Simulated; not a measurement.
# Interface traps by the conductance method, a continuum of levels: effects of single changes

MOS capacitor on an n-type substrate; psi is the band bending, negative in depletion; only majority carriers are counted. The traps exchange electrons with the conduction band; their admittance lies in parallel with Cd, and that pair in series with Cox and Rs. w = 2 pi f.

Values chosen for this exercise; band and dielectric values close to those of silicon:
- T = 350 K (temperature)
- eps_r = 11.8 (relative permittivity)
- Nd = 1.3e17 cm^-3 (donor density)
- EOT = 22 nm (equivalent oxide thickness)
- ps = -0.196 V (band bending psi)
- sn = 2.3e-16 cm^2 (capture cross-section for electrons)
- vth = 2.5e7 cm/s (thermal velocity)
- Dit = 1.3e12 cm^-2 eV^-1 (interface trap density)
- Rs = 0.047 ohm cm^2 (series resistance times area)

Constants: q = 1.602176634e-19 C, kB = 1.380649e-23 J/K, Vt = kB T/q, eps0 = 8.8541878128e-14 F/cm where lengths are in cm. Results are converted to the units shown.

Each table varies one quantity; the others keep the values above.

## The peak against band bending

Cox = 3.9 eps0/EOT, LD = sqrt(eps0 eps_r Vt/(q Nd)), u = psi/Vt, Cd = (eps0 eps_r/(sqrt(2) LD)) |exp(u) - 1|/sqrt(exp(u) - u - 1); ns = Nd exp(u); tau = 1/(sn vth ns), Cit = q Dit (Dit per eV). With x = w tau: Gp/w = Cit ln(1 + x^2)/(2 x), Cp = Cd + Cit arctan(x)/x. The peak lies at x = 1.9803 with Gp/w = 0.40237 Cit. Dit and sn are taken as constant. The last column is the peak Gm/w reading at that frequency, Z = Rs + 1/(i w Cox) + 1/(Gp + i w Cp); the bridge reads 1/Z = Gm + i w Cm.

The peak against band bending:
```
ps (V)	tau (s)	peak frequency (Hz)	Cd (nF/cm^2)	Gm/w there (nF/cm^2)
-0.06	9.7803e-9	3.2226e7	488.58	61.345
-0.106	4.4949e-8	7.0118e6	365.34	31.776
-0.151	1.9984e-7	1.5771e6	297.81	12.244
-0.196	8.8851e-7	3.5472e5	255.72	8.4991
-0.241	3.9504e-6	79784	227.09	8.3092
-0.287	1.8155e-5	17360	205.81	8.7971
-0.332	8.0719e-5	3904.6	189.86	9.3447
-0.377	3.5888e-4	878.22	177.12	9.8526
-0.422	0.0015956	197.53	166.64	10.309
```

What does the table show?

The peak frequency falls from 3.22e7 to 198 Hz, a decade for every 69.4 mV of band bending, since ns falls as exp(psi/Vt). A bridge working from 100 Hz to 1 MHz sees the peak in 6 of these 9 rows, a window of 0.278 eV. The height of Gp/w stays at 83.8 nF/cm^2, while the reading Gm/w goes from 61.3 through a minimum of 8.31 (at ps = -0.241 V among the rows listed) to 10.3 nF/cm^2. Rs adds its own loss at the high peak frequencies: in the first row the reading is 17.4 times the 3.52 nF/cm^2 of a rerun with Rs = 0.

## Sensitivity to the trap density

At the peak frequency, f = 3.5472e5 Hz. Z = Rs + 1/(i w Cox) + 1/(Gp + i w Cp); the bridge reads 1/Z = Gm + i w Cm. Ignoring Rs: Gp/w = w Cox^2 Gm/[Gm^2 + w^2 (Cox - Cm)^2].

Sensitivity to the trap density:
```
Dit (cm^-2 eV^-1)	Cit/Cox	Gp/w (nF/cm^2)	Cm (nF/cm^2)	Gm/w (nF/cm^2)
4.7e10	0.047975	3.0299	97.847	1.4325
1.1e11	0.11228	7.0914	98.635	1.9977
2.4e11	0.24498	15.472	100.23	3.0724
5.5e11	0.56141	35.457	103.82	5.2006
1.2e12	1.2249	77.360	110.42	8.1745
2.8e12	2.8581	180.51	122.09	10.983
6.4e12	6.5328	412.59	135.38	10.844
1.5e13	15.311	967.00	145.96	8.1818
3.3e13	33.685	2127.4	151.58	5.7239
```

Gp/w is proportional to Dit, while the reading Gm/w goes from 1.43 through a maximum of 11.0 (at Dit = 2.8e12 among the rows listed) to 5.72 nF/cm^2, as Dit^(0.39) between the first two rows and Dit^(-0.45) between the last two. Once Cit exceeds Cox the oxide limits the signal, and the extraction rests on the small difference Cox - Cm.

Computed by a small program: `OMP_NUM_THREADS=1 python calculate.py 2030018 2030019 out.jsonl`, one thread of a shared Intel Xeon 2.30GHz, about 0.01 s for the whole run.
